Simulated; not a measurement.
Inside a calculation. Model: X-ray photoelectron analysis of a thin oxide on a semiconductor: attenuation lengths, thickness, angle series and band offsets. Computed by a small Python program that keeps every step. Command: `OMP_NUM_THREADS=1 python calculate.py 3110546 3110547 out.jsonl xps walk`. One thread of a shared host (Intel(R) Xeon(R) Processor @ 2.30GHz), about 0.01 s of CPU time with the checks. Intermediate numbers are printed to about 6 digits and carried at full precision; extremes and crossings named in words are read from the listed rows.

The same element is seen in the oxide and in the substrate, at nearly the same kinetic energy; films are flat and uniform, and the work function is ignored.

Inputs (values chosen for the exercise, modelled on SiO2 on silicon): photon energy = 1486.6 eV; binding energy of the core level = 99.4 eV; oxide density = 2.14 g/cm^3; oxide formula mass = 60.08 g/mol; valence electrons per oxide formula = 16; oxide gap = 8.97 eV; substrate density = 2.33 g/cm^3; substrate formula mass = 28.09 g/mol; valence electrons per substrate formula = 4; substrate gap = 1.12 eV; oxide thickness d = 4.6 nm; emission angle from the normal = 15 degrees; attenuation length over inelastic mean free path = 0.87; carbon overlayer = 0.66 nm; counts in the two peaks together = 20000; valence band offset used to make the data = 4.37 eV; core level less valence band top, substrate = 98.98 eV; core level less valence band top, thick oxide = 98.62 eV; field in the oxide = 0.31 MV/cm.

## Inelastic mean free paths

TPP-2M: lambda = E/(E_p^2 [b ln(c E) - C/E + D/E^2]) in angstrom, E_p = 28.8 sqrt(N_v rho/M), b = -0.10 + 0.944/sqrt(E_p^2 + E_g^2) + 0.069 rho^0.1, c = 0.191/sqrt(rho), U = N_v rho/M, C = 1.97 - 0.91 U, D = 53.4 - 20.8 U, with E = photon energy less binding energy in eV. Attenuation length L = factor x lambda.

kinetic energy E = 1387.2 eV

Terms:
```
layer      E_p (eV)          b         c  lambda (nm)
oxide       21.7417  0.0145914  0.130565      3.92126
substrate   16.5892  0.0318658  0.125128      3.08976
```

L in the oxide = 3.41150 nm

L in the substrate = 2.68809 nm

## Peak ratio

R_0 = (rho_o/M_o) L_o/((rho_s/M_s) L_s); peak ratio R = I_ox/I_sub = R_0 [exp(d/(L_o cos theta)) - 1]; hence d = L_o cos theta ln(1 + R/R_0). A carbon layer weakens both peaks alike, by exp(-d_C/(L_o cos theta)) if its L is taken equal to L_o. This R_0 leaves out intrinsic losses from the substrate peak, so calibrated values can be larger.

R_0 = 0.544980

d/(L_o cos theta) = 1.39595

ratio R = 1.65608

oxide share of the counts = 0.623506

attenuation by carbon = 0.818495

depth 3 L_o cos theta = 9.88576 nm

## Error budget of the thickness

With x = d/(L_o cos theta): d ln d/d ln R = (1 - exp(-x))/x = -d ln d/d ln R_0; counting error of R = 1/sqrt(N f (1 - f)), f the oxide share, which times the sensitivity gives that of d; an angle error adds tan(theta) d theta; d is proportional to L_o at fixed R_0. Assumed errors: 5 % in R_0, 1 degree, 5 % in L_o.

sensitivity to R = 0.538990

counting error of d = 0.786623 %

R_0 = 2.69495 %

angle = 0.467660 %

L_o = 5 %

The attenuation length is the largest of these terms.

## Angle series: uniform film or islands?

Islands: half of the surface carries 2 d and half none, R = R_0 (1/2)(1 - t)/(1/2 + t/2) with t = exp(-2 d/(L_o cos theta)); the apparent thickness is read with the uniform formula.

Against the angle:
```
theta (degrees)  R, uniform  R, islands  apparent d, islands (nm)
0                    1.5538    0.476133                   2.14208
20                   1.7436    0.486487                   2.04524
35                   2.2816    0.505914                   1.83502
45                   3.1239    0.521450                   1.61943
55                   5.1742    0.535172                   1.33863
65                  12.6989    0.543138                   0.99691
75                  99.2123    0.544948                   0.61200
```

A uniform film gives d = 4.6 nm at every angle. The island film of the same volume reads 2.14 nm at normal emission and 0.612 nm at 75 degrees; its ratio cannot pass R_0, since the bare half always shows the substrate.

## Band offsets by core levels

Valence band offset = (E_core - E_v)(substrate) - (E_core - E_v)(oxide) + (core level separation at the interface, oxide less substrate). The separation is made here from the given offset; a uniform field F that raises the binding energy towards the surface shifts the oxide peak by e F <z>, <z> = d/(1 - exp(-x)) - d/x, x = d/(L_o cos theta), being the mean distance from the interface. Conduction band offset = oxide gap - substrate gap - valence band offset.

separation without field = 4.01 eV

<z> = 2.81850 nm

separation with field = 4.09737 eV

apparent valence band offset = 4.45737 eV

true conduction band offset = 3.48 eV

apparent conduction band offset = 3.39263 eV

The field biases both offsets by 0.087 eV, in opposite directions.

Checks made by the program: thickness recovered (relative difference below 1e-10).
